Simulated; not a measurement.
Carrier lifetime from Shockley-Read-Hall, radiative, Auger and surface recombination. From one set of inputs to another, one input at a time. Computed by a small Python program. Command: `OMP_NUM_THREADS=1 python calculate.py 3012031 3012032 out.jsonl lifetime ladder`. One thread of a shared host (Intel(R) Xeon(R) Processor @ 2.30GHz), about 0.01 s of CPU time with the checks.

Energies are counted from the top of the valence band. Boltzmann statistics, full ionisation, and equal excess densities of electrons and holes.

The inputs printed are set A. Inputs not listed in the table keep their values of set A, so the rows need not describe a real material.

Inputs (values chosen for the exercise, with bands modelled on GaAs): gap E_g = 1.42 eV; electron mass m_e = 0.0662 m_0; valleys M_c = 1; hole mass m_h = 0.525 m_0; temperature T = 350 K; doping N = 6.7e+15 cm^-3; trap level E_t = 0.734 eV; trap density N_t = 2.2e+14 cm^-3; electron cross-section sigma_n = 7.4e-17 cm^2; hole cross-section sigma_p = 1.2e-14 cm^2; radiative coefficient B = 8.4e-11 cm^3/s; Auger coefficient C_n = 1.1e-31 cm^6/s; Auger coefficient C_p = 2e-31 cm^6/s; excess density dn = 3.3e+12 cm^-3; diffusion coefficient D = 17 cm^2/s; surface velocity S = 690 cm/s; thickness W = 3.5 micrometre.

Doping: n-type. Surface term: two equal surfaces.

Constants: m_0 = 9.1093837015e-31 kg; k_B = 1.380649e-23 J/K; h = 6.62607015e-34 J s; k_B = 8.617333262e-05 eV/K.

Method:
- N_c = 2 M_c (2 pi m_e k_B T/h^2)^(3/2) and N_v = 2 (2 pi m_h k_B T/h^2)^(3/2), masses in units of m_0.
- n_i = sqrt(N_c N_v) exp(-E_g/2 k_B T); majority density N/2 + sqrt(N^2/4 + n_i^2), minority density n_i^2 over it.
- v = sqrt(3 k_B T/m) with m_e or m_h; tau_n0 = 1/(sigma_n v_n N_t), tau_p0 = 1/(sigma_p v_p N_t); n1 = N_c exp(-(E_g - E_t)/k_B T), p1 = N_v exp(-E_t/k_B T).
- The slowest diffusion mode has x tan x = S W/(2 D) with 0 < x < pi/2 (bisection), and tau_s = W^2/(4 x^2 D). The common approximation is W/(2 S) + W^2/(pi^2 D).
- With n = n_0 + dn, p = p_0 + dn and U/dn = 1/tau: (n p - n_i^2)/dn = n_0 + p_0 + dn = s; 1/tau_SRH = s/[tau_p0 (n + n1) + tau_n0 (p + p1)]; 1/tau_rad = B s; 1/tau_Aug = (C_n n + C_p p) s; the rates add, with 1/tau_s.
- Radiative efficiency = tau_eff/tau_rad; effective diffusion length = sqrt(D tau_eff).

Each row keeps all changes above it; columns: (1) input moved; (2) from; (3) to; (4) effective lifetime at dn (s); (5) radiative efficiency at dn; (6) effective diffusion length at dn (micrometre):
```
(1)                                        (2)      (3)         (4)         (5)     (6)
set A                                        -        -  2.0328e-08  1.1446e-02   5.879
electron cross-section sigma_n (cm^2)  7.4e-17  1.1e-14  1.9821e-08  1.1161e-02   5.805
radiative coefficient B (cm^3/s)       8.4e-11    3e-14  2.0045e-08  4.0309e-06   5.837
trap density N_t (cm^-3)               2.2e+14  1.1e+13  1.6048e-07  3.2271e-05  16.517
Auger coefficient C_p (cm^6/s)           2e-31  1.2e-30  1.6048e-07  3.2271e-05  16.517
hole cross-section sigma_p (cm^2)      1.2e-14  2.8e-15  2.2372e-07  4.4989e-05  19.502
excess density dn (cm^-3)              3.3e+12  1.6e+13  2.2372e-07  4.5075e-05  19.502
surface velocity S (cm/s)                  690      5.6  1.7595e-06  3.5451e-04  54.692
```

Where does the difference come from?

Effective lifetime at dn goes from 2.03e-8 to 1.76e-6, a factor 86.6 in all. The largest single move comes from trap density N_t (a factor 8.01). Radiative efficiency at dn goes from 0.0114 to 3.55e-4, a factor 0.0310 in all. The largest single move comes from radiative coefficient B (a factor 3.61e-4), and trap density N_t works against it (a factor 8.01). Effective diffusion length at dn goes from 5.88 to 54.7, a factor 9.30 in all. The largest single move comes from trap density N_t (a factor 2.83). The single moves hold for this order of the switches; the total does not depend on the order.

Extremes, crossings and ranges named in words are read from the listed rows.
